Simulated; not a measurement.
# p-channel MOS with a buried SiGe layer: buried and surface channels, step by step

A small program, `OMP_NUM_THREADS=1 python calculate.py 2042044 2042045 out.jsonl`; Intel Xeon 2.30GHz, shared host, one thread, about 0.02 s. Printed values are rounded.

Gate, insulator, undoped silicon cap (tc), undoped SiGe layer (tw), n-type body with full ionisation. One permittivity for all semiconductor layers. u is the upward band bending at the top of the SiGe layer, where the buried holes p2 sit as a sheet; the surface holes p1 sit at the insulator. Each sheet is one two-dimensional band: p = D Vt ln(1 + exp(eta)), D = m m0 q/(pi hbar^2). E0 = Eg - Vt ln(Nc/Nd) is the height of the Fermi level above the valence edge in the neutral body. Cox = eps0 eox/tox.

Values chosen for this exercise; band and dielectric values close to those of silicon: temperature T = 300 K; band gap Eg = 1.1 eV; relative permittivity eps_r = 11.5; conduction-band density of states at T Nc = 2.8e19 cm^-3; relative permittivity of the gate insulator (close to silicon dioxide) eox = 3.9; insulator thickness tox = 2.7 nm; donor density of the body below the channel Nd = 7.7e16 cm^-3; flat-band voltage Vfb = 0.6 V; germanium fraction of the buried layer x = 0.2; valence-band offset per unit of x kv = 0.8 eV; silicon cap thickness tc = 4.4 nm; thickness of the SiGe layer tw = 11.2 nm; density-of-states mass of holes at the surface m1 = 0.48 m0; density-of-states mass of holes in the SiGe m2 = 0.29 m0; hole mobility at the surface u1 = 59 cm^2/(V s); hole mobility in the SiGe u2 = 170 cm^2/(V s); quantisation energy, taken equal in both channels Eq = 0.07 eV; gate voltage Vg = -0.96 V.

Constants: q = 1.602176634e-19 C, kB = 1.380649e-23 J/K, hbar = 1.054571817e-34 J s, m0 = 9.1093837015e-31 kg, Vt = kB T/q, eps0 = 8.8541878128e-14 F/cm where lengths are in cm. Results are converted to the units shown.

Range of the model: Fixed quantisation energies and sheet charges are rough: real levels rise with the field, and thin caps let the two channels merge.

## Starting value

u = 0.9 V.

u at the start = 0.9 V

## Iteration 1: new u

Depletion below the SiGe: u - Vt = q Nd W^2/(2 eps0 eps_r) + q Nd W tw/(eps0 eps_r); N_dep = Nd W; eta2 = (u + kv x - Eq - E0)/Vt; us = u + q (N_dep + p2) tc/(eps0 eps_r); eta1 = (us - Eq - E0)/Vt; Vg = Vfb - us - q (N_dep + p1 + p2)/Cox. Newton step u(new) = u - (Vg(u) - Vg)/s, s = dVg/du by central differences over 1e-6 V.

W = 109.4451 nm
N_dep = 8.427274e11 cm^-2
p2 = 5.694389e12 cm^-2
us = 1.352588 V
p1 = 6.717425e13 cm^-2
Vg(u) = -9.986703 V
s = -223.3557
u after iteration 1 = 0.8595860 V

## Iteration 2: new u

As before.

W = 106.6479 nm
N_dep = 8.211885e11 cm^-2
p2 = 2.295100e12 cm^-2
us = 1.075338 V
p1 = 1.210970e13 cm^-2
Vg(u) = -2.382758 V
s = -135.7363
u after iteration 2 = 0.8491042 V

## Iteration 3: new u

As before.

W = 105.9115 nm
N_dep = 8.155182e11 cm^-2
p2 = 1.699654e12 cm^-2
us = 1.023238 V
p1 = 4.192098e12 cm^-2
Vg(u) = -1.263485 V
s = -74.36183
u after iteration 3 = 0.8450230 V

## Course of the iteration

Stop when the step is below 1e-10 V, or after 40 iterations.

Course of the iteration:
```
iteration  u before the step (V)   step (V)
1                            0.9    -0.0404
2                      0.8595860    -0.0105
3                      0.8491042   -4.08e-3
4                      0.8450230   -9.76e-4
5                      0.8440472   -5.10e-5
6                      0.8439962   -1.32e-7
7                      0.8439961  -8.92e-13
```

Converged in 7 iterations.

## Hole sheets and mean mobility

converged u = 0.8439961 V

Depletion below the SiGe: u - Vt = q Nd W^2/(2 eps0 eps_r) + q Nd W tw/(eps0 eps_r); N_dep = Nd W; eta2 = (u + kv x - Eq - E0)/Vt; us = u + q (N_dep + p2) tc/(eps0 eps_r); eta1 = (us - Eq - E0)/Vt; Vg = Vfb - us - q (N_dep + p1 + p2)/Cox. Share p2/(p1 + p2); mean mobility (u1 p1 + u2 p2)/(p1 + p2); field in the cap q (N_dep + p2)/(eps0 eps_r).

p2 = 1.455179e12 cm^-2
p1 = 2.194201e12 cm^-2
share in the SiGe = 39.87469 %
mean mobility = 103.2609 cm^2/(V s)
field in the cap = 0.3568550 MV/cm
drop across the cap = 0.1570162 V

The drop across the cap is 0.981 of the offset kv x = 0.160 eV, so the surface is the shallower well for holes.
